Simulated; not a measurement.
Changing the precipitate density N: diffusion-limited precipitation (Ham) of oxygen in silicon, with curvature and internal gettering. Computed by a small Python program. Command: `OMP_NUM_THREADS=1 python calculate.py 3019415 3019416 out.jsonl oxyprecip sweep`. One thread of a shared host (Intel(R) Xeon(R) Processor @ 2.30GHz), about 0.04 s of CPU time with the checks.

N equal spheres grow from a supersaturated solution; each draws the steady flux of an isolated sphere, and the matrix concentration C falls as they grow.

Inputs (values chosen for the exercise, modelled on interstitial oxygen and iron in Czochralski silicon): oxygen concentration C0 = 5.7e+17 1/cm^3; solubility prefactor = 7.7e+22 1/cm^3; solubility energy = 1.53 eV; diffusion prefactor = 0.14 cm^2/s; diffusion energy = 2.53 eV; oxygen density in the precipitate C_p = 4.6e+22 1/cm^3; interface energy gamma = 0.48 J/m^2; starting radius r0 = 3.9 nm; temperature T = 1125 C; time t = 1.5 h; metal diffusion prefactor = 0.00098 cm^2/s; metal diffusion energy = 0.653 eV; gettering temperature T_g = 500 C.

Constants: k_B = 8.617333262e-05 eV/K; k_B = 1.380649e-23 J/K.

Method:
- C* and D are prefactor x exp(-energy/(k_B T)); S = C0/C*; capillary length l = 2 gamma/(C_p k_B T); critical radius r_c = l/ln S (strain ignored).
- Temperatures in kelvin are T(C) + 273.15.
- Final radius without curvature: r_f = (r0^3 + 3 (C0 - C*)/(4 pi N C_p))^(1/3); time constant tau = 1/(4 pi N D r_f). Early law: r^2 = r0^2 + 2 D t (C0 - C*)/C_p.
- dr/dt = D (C - C* exp(l/r))/(C_p r), C = C0 - (4 pi/3) N C_p (r^3 - r0^3), integrated adaptively (tolerance 1e-10); oxygen precipitated = C0 - C, its share of the excess = (C0 - C)/(C0 - C*).
- The precipitates act as perfect sinks: tau_g = 1/(4 pi N r D_m) with r after the time t, D_m = prefactor x exp(-energy/(k_B T_g)); mean spacing N^(-1/3).

One run for each value; columns: (1) precipitate density N (1/cm^3); (2) radius r (nm); (3) oxygen precipitated (1/cm^3); (4) time constant tau (h); (5) gettering time tau_g (s):
```
(1)          (2)         (3)         (4)         (5)
1.00e+07  28.439  4.4204e+13  3.7271e+02  5.1551e+04
6.00e+07  28.435  2.6511e+14  1.1287e+02  8.5929e+03
3.00e+08  28.416  1.3229e+15  3.8603e+01  1.7197e+03
2.00e+09  28.285  8.6974e+15  1.0898e+01  2.5916e+02
1.00e+10  27.688  4.0783e+16  3.7266e+00  5.2949e+01
6.00e+10  24.623  1.7190e+17  1.1280e+00  9.9234e+00
3.00e+11  17.476  3.0511e+17  3.8472e-01  2.7962e+00
2.00e+12   9.489  3.0641e+17  1.0661e-01  7.7248e-01
1.00e+13   5.931  2.8777e+17  3.3795e-02  2.4717e-01
```

Over the rows, radius r (nm) falls from 28.4 to 5.93 (exponent d ln y / d ln x -7.7e-5 between the first rows and -0.29 between the last); oxygen precipitated (1/cm^3) goes from 4.42e13 through a maximum among these rows, 3.06e17 at 2.00e12, to 2.88e17; time constant tau (h) falls from 373 to 0.0338 (exponent d ln y / d ln x -0.67 between the first rows and -0.71 between the last). At the low end the exponent of radius r is 0.00, close to 0: particles grow independently. At the high end the exponent of radius r is -0.29, close to -0.33: a fixed supply is shared. At the low end the exponent of oxygen precipitated is 1.00, close to 1: particles grow independently. At the high end the exponent of oxygen precipitated is -0.04, close to 0: the supply is exhausted. The exponent of time constant tau stays between -0.71 and -0.67, near -0.67: tau goes as 1/(N r_f), with r_f as N^(-1/3). At the low end the exponent of gettering time tau_g is -1.00, close to -1: more sinks of the same size. At the high end the exponent of gettering time tau_g is -0.71, close to -0.67: more but smaller sinks. With many small particles the curvature term C* exp(l/r) leaves more oxygen in solution.

Caution (all rows): one size class, no nucleation, no strain and no self-interstitials: real distributions coarsen, and the sinks work only while the metal is supersaturated.

Extremes, crossings and ranges named in words are read from the listed rows.
